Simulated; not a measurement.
Diffusion-limited precipitation (Ham) of oxygen in silicon, with curvature and internal gettering. From one set of inputs to another, one input at a time. Computed by a small Python program. Command: `OMP_NUM_THREADS=1 python calculate.py 3000694 3000695 out.jsonl oxyprecip ladder`. One thread of a shared host (Intel(R) Xeon(R) Processor @ 2.30GHz), about 0.02 s of CPU time with the checks.

N equal spheres grow from a supersaturated solution; each draws the steady flux of an isolated sphere, and the matrix concentration C falls as they grow.

The inputs printed are set A. Inputs not listed in the table keep their values of set A, so the rows need not describe a real material.

Inputs (values chosen for the exercise, modelled on interstitial oxygen and iron in Czochralski silicon):
```
quantity                                 value    unit
oxygen concentration C0                1.1e+18  1/cm^3
solubility prefactor                   7.7e+22  1/cm^3
solubility energy                         1.53      eV
diffusion prefactor                       0.13  cm^2/s
diffusion energy                          2.52      eV
oxygen density in the precipitate C_p  4.6e+22  1/cm^3
interface energy gamma                    0.34   J/m^2
precipitate density N                  2.5e+08  1/cm^3
starting radius r0                         3.8      nm
temperature T                              825       C
time t                                     7.2       h
metal diffusion prefactor              0.00097  cm^2/s
metal diffusion energy                    0.67      eV
gettering temperature T_g                  700       C
```

Constants: k_B = 8.617333262e-05 eV/K; k_B = 1.380649e-23 J/K.

Method:
- C* and D are prefactor x exp(-energy/(k_B T)); S = C0/C*; capillary length l = 2 gamma/(C_p k_B T); critical radius r_c = l/ln S (strain ignored).
- Temperatures in kelvin are T(C) + 273.15.
- Final radius without curvature: r_f = (r0^3 + 3 (C0 - C*)/(4 pi N C_p))^(1/3); time constant tau = 1/(4 pi N D r_f). Early law: r^2 = r0^2 + 2 D t (C0 - C*)/C_p.
- dr/dt = D (C - C* exp(l/r))/(C_p r), C = C0 - (4 pi/3) N C_p (r^3 - r0^3), integrated adaptively (tolerance 1e-10); oxygen precipitated = C0 - C, its share of the excess = (C0 - C)/(C0 - C*).
- The precipitates act as perfect sinks: tau_g = 1/(4 pi N r D_m) with r after the time t, D_m = prefactor x exp(-energy/(k_B T_g)); mean spacing N^(-1/3).

Each row keeps all changes above it:
```
input moved                          from       to  time constant tau (h)  critical radius r_c (nm)  gettering time tau_g (s)
set A                                   -        -                   8827                   0.19454                    1271.6
temperature T (C)                     825      800                  16404                   0.18516                    1572.5
starting radius r0 (nm)               3.8      4.5                  16404                   0.18516                    1464.2
time t (h)                            7.2        9                  16404                   0.18516                    1374.9
interface energy gamma (J/m^2)       0.34     0.56                  16404                   0.30497                    1375.1
solubility prefactor (1/cm^3)     7.7e+22    1e+23                  16411                   0.32052                    1375.9
oxygen concentration C0 (1/cm^3)  1.1e+18  8.6e+17                  17824                   0.33668                    1475.1
```

Which inputs carry the difference?

Time constant tau goes from 8830 to 17800, a factor 2.02 in all. The largest single move comes from temperature T (a factor 1.86). Critical radius r_c goes from 0.195 to 0.337, a factor 1.73 in all. The largest single move comes from interface energy gamma (a factor 1.65). Gettering time tau_g goes from 1270 to 1480, a factor 1.16 in all. The largest single move comes from temperature T (a factor 1.24), and starting radius r0 works against it (a factor 0.931). The single moves hold for this order of the switches; the total does not depend on the order.

Caution (all rows): a critical radius of a few angstrom is a cluster of a few atoms, where a continuum interface energy is only a guide. Caution (all rows): one size class, no nucleation, no strain and no self-interstitials: real distributions coarsen, and the sinks work only while the metal is supersaturated.

Extremes, crossings and ranges named in words are read from the listed rows.
